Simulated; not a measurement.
Inside a calculation. Model: speciation in dilute and buffered hydrofluoric acid, oxide etch rate and bath loading. Computed by a small Python program that keeps every step. Command: `OMP_NUM_THREADS=1 python calculate.py 3121068 3121069 out.jsonl hfetch walk`. One thread of a shared host (Intel(R) Xeon(R) Processor @ 2.30GHz), about 0.01 s of CPU time with the checks. Intermediate numbers are printed to about 7 digits and carried at full precision; extremes and crossings named in words are read from the listed rows.

Concentrations stand for activities, NH4+ and Cl- are spectators, and water ionisation is neglected. H, F and HF2 denote the ions H+, F- and HF2-. The base temperature is 298 K.

Inputs (values chosen for the exercise, of the order of those for thermal oxide at room temperature): HF added = 0.25 mol/L; NH4F added = 0 mol/L; HCl added = 0.16 mol/L; K1 = [H][F]/[HF] = 0.000701 mol/L; K2 = [HF2]/([HF][F]) = 4.06 L/mol; K3 = [H2F2]/[HF]^2 = 2.56 L/mol; rate constant of neutral HF k_a = 13 nm L/(min mol); rate constant of HF2 k_b = 55 nm L/(min mol); activation energy = 0.39 eV; temperature error = 0.65 K; oxide removed per wafer = 60 nm; wafer diameter = 20 cm; bath volume = 20 L; wafers processed = 500.

Constants: k_B = 8.617333262e-05 eV/K.

## One trial

Fluoride balance: [HF] + [F] + 2 [HF2] + 2 [H2F2] = HF added + NH4F added. Acid balance: [H] + [HF] + [HF2] + 2 [H2F2] = HF added + HCl added. For a trial [H], [HF] = [H][F]/K1, and the fluoride balance is a quadratic in [F]. Take pH = 3. The residual is the left side of the acid balance less the right.

[F] = 0.06487021 mol/L

[HF] = 0.09253952 mol/L

[HF2] = 0.02437241 mol/L

[H2F2] = 0.02192272 mol/L

residual = -0.2482426 mol/L

The residual is negative, so the pH lies below 3.

## Bisection in pH

Ten halvings of the interval from -1 to 7; a positive residual moves the lower end up.

Steps:
```
step       low      high  trial pH  residual (mol/L)
1     -1.00000  7.000000  3.000000     -2.482426e-01
2     -1.00000  3.000000  1.000000     -6.158524e-02
3     -1.00000  1.000000  0.000000      8.398403e-01
4      0.00000  1.000000  0.500000      1.557236e-01
5      0.50000  1.000000  0.750000      1.693323e-02
6      0.75000  1.000000  0.875000     -2.783910e-02
7      0.75000  0.875000  0.812500     -7.039789e-03
8      0.75000  0.812500  0.781250      4.520586e-03
9      0.78125  0.812500  0.796875     -1.362294e-03
10     0.78125  0.796875  0.789062      1.553004e-03
```

## Equilibrium

The root is refined to 1e-13 in pH = -log10 [H].

pH = 0.7932070

[F] = 6.243515e-04 mol/L

[HF] = 0.1433851 mol/L

[HF2] = 3.634622e-04 mol/L

[H2F2] = 0.05263180 mol/L

The largest share of the fluorine, 57 %, is in HF.

## Etch rate

Rate = k_a ([HF] + 2 [H2F2]) + k_b [HF2], an empirical two-term form. Time = oxide/rate; a temperature error changes the rate by exp((E_a/k_B)(1/298 - 1/(298 + error))) - 1.

etch rate = 3.252424 nm/min

share of HF2 in the rate = 0.6146315 %

etch time = 1106.867 s

rate change from the temperature error = 3.360653 %

## Trading HF for NH4F at fixed fluoride

Total fluoride is held at HF + NH4F added, without HCl; x is the share added as HF.

Against x:
```
x           pH  [F] (mol/L)  [HF] (mol/L)  [HF2] (mol/L)  rate (nm/min)
0.05  4.717754    0.2315705     0.0063272     0.00594868       0.412096
0.15  4.153900    0.1968274     0.0197001     0.01574272       1.147782
0.30  3.716894    0.1501372     0.0411032     0.02505475       2.024805
0.40  3.495170    0.1225195     0.0558879     0.02780026       2.463454
0.50  3.293180    0.0974862     0.0708019     0.02802294       2.795345
0.60  3.095485    0.0747962     0.0856399     0.02600647       3.031837
0.75  2.773840    0.0447019     0.1073416     0.01948139       3.233836
0.90  2.339339    0.0194981     0.1273309     0.01007979       3.288839
1.00  1.912481    0.0078579     0.1371229     0.00437467       3.274712
```

[HF2] is largest at x = 0.5 and the rate at x = 0.9 among these rows; HF2 needs both HF and F. At its best the mixture etches 1.00 times as fast as HF alone.

## Bath loading

Loading: SiO2 + 6 HF -> 2 H + SiF6(2-) + 2 H2O. With y mol/L of oxide dissolved, 6 y of fluoride is bound and 4 y of acid is used up: the balances use fluoride - 6 y and acid - 4 y. y = wafers x area x thickness x 0.03745 mol/cm^3/volume, one face of each wafer.

oxide dissolved y = 1.764790 mmol/L

pH after loading = 0.7839469

rate after loading = 3.114348 nm/min

change of the rate = -4.245307 %

Checks made by the program: charge balance [H] + [NH4] = [F] + [HF2] + [Cl] (relative difference below 1e-10).
